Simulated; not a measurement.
## Image-sensor pixel with a pinned photodiode, signal and noise: effect of the floating-diffusion capacitance

A buried n layer between a heavily doped p+ surface layer and a p layer is emptied into a floating diffusion, read through a source follower with correlated double sampling (reset noise cancelled). One-dimensional abrupt junctions; no blooming, lag or crosstalk.

With k = 1 + Nn/Np, the two depletion regions meet at depth x = a sqrt(k)/(1 + sqrt(k)) from the p+ side; pinning voltage Vp = q Nn x^2/(2 eps0 eps_r) - Vb. Electrons in the diode at zero bias: Nn A [a - x0 (1 + 1/sqrt(k))], x0 = sqrt(2 eps0 eps_r Vb/(q Nn)). Floating-diffusion limit Cf dV/q; full well FW is the smaller of the two; conversion gain CG = q As/Cf; read noise in electrons vn/CG. QE = (1 - Rf)[exp(-al x1) - exp(-al x2)]. ni = sqrt(Nc Nv) exp(-Eg/(2 Vt)), Eg in volts; dark rates ni Wd A/tg (generation) and Jd ni^2 A (diffusion). Signal S = QE Ph; variance = S + dark rate x ti + (vn/CG)^2 + (pr S)^2; SNR = 20 log10(S/noise); dynamic range 20 log10(FW/noise at S = 0).

Parameters, values chosen for the exercise; material values close to those of silicon: temperature T = 313 K; band gap Eg = 1.1 eV; relative permittivity of the semiconductor eps_r = 11.8; conduction-band density of states at T Nc = 2.98e19 cm^-3; valence-band density of states at T Nv = 2.79e19 cm^-3; photodiode area A = 1.1 um^2; doping of the buried n layer Nn = 9.1e16 cm^-3; thickness of that layer a = 220 nm; doping of the p layer below Np = 1.2e16 cm^-3; built-in voltage Vb = 0.8 V; usable swing of the floating diffusion dV = 1.3 V; source-follower gain As = 0.93; read noise at the output vn = 110 uV; absorption coefficient (light near 750 nm) al = 0.133 1/um; optical loss before the silicon Rf = 0.08; dead layer x1 = 0.06 um; depth of collection x2 = 2.5 um; generation lifetime tg = 0.0079 s; depleted depth Wd = 0.6 um; diffusion dark flux per ni^2 Jd = 4.5e6 x 1e-20 cm^4/s; gain non-uniformity pr = 0.6 %; exposure ti = 1 ms; photons on the photodiode per exposure Ph = 27.

Constants: q = 1.602176634e-19 C, kB = 1.380649e-23 J/K, Vt = kB T/q, eps0 = 8.8541878128e-14 F/cm where lengths are in cm. Results are converted to the units shown.

The same in every row: Vp (V) = 1.077; QE = 0.2529; dark rate (electrons/s) = 4.157.

Result of one run:
```
FW (electrons)	read noise (electrons)	SNR (dB)	dynamic range (dB)
7645	3.617	3.694	66.50
```

Which floating-diffusion capacitance Cf gave this result: 0.25, 0.67, 1.1 or 4.9 fF?

Cf = 4.9 fF.

The whole series:
```
Cf (fF)	FW (electrons)	read noise (electrons)	SNR (dB)	dynamic range (dB)
0.25	2028	0.1846	8.318	80.32
0.41	3327	0.3027	8.282	80.63
0.67	5436	0.4946	8.187	80.75
1.1	7645	0.8121	7.940	79.45
1.8	7645	1.329	7.342	75.19
3	7645	2.215	5.991	70.76
4.9	7645	3.617	3.694	66.50
8	7645	5.906	0.4843	62.24
```

As Cf goes from 0.25 to 8 fF, the SNR falls from 8.32 to 0.484 dB and the dynamic range goes from 80.3 through a maximum of 80.7 (at Cf = 0.67 fF among the rows listed) to 62.2 dB. FW rises from 2030 to 7640 electrons and the read noise rises from 0.185 to 5.91 electrons. While the floating diffusion limits FW both scale with Cf, so the dynamic range changes only through the dark shot noise, 0.064 electrons, which weighs less as the read noise grows; the diode takes over at Cf = 0.942 fF, beyond which only the noise grows.

Numbers from a small program (`OMP_NUM_THREADS=1 python calculate.py 2630048 2630049 out.jsonl`; about 0.01 s on one thread of a shared Intel Xeon 2.30GHz).
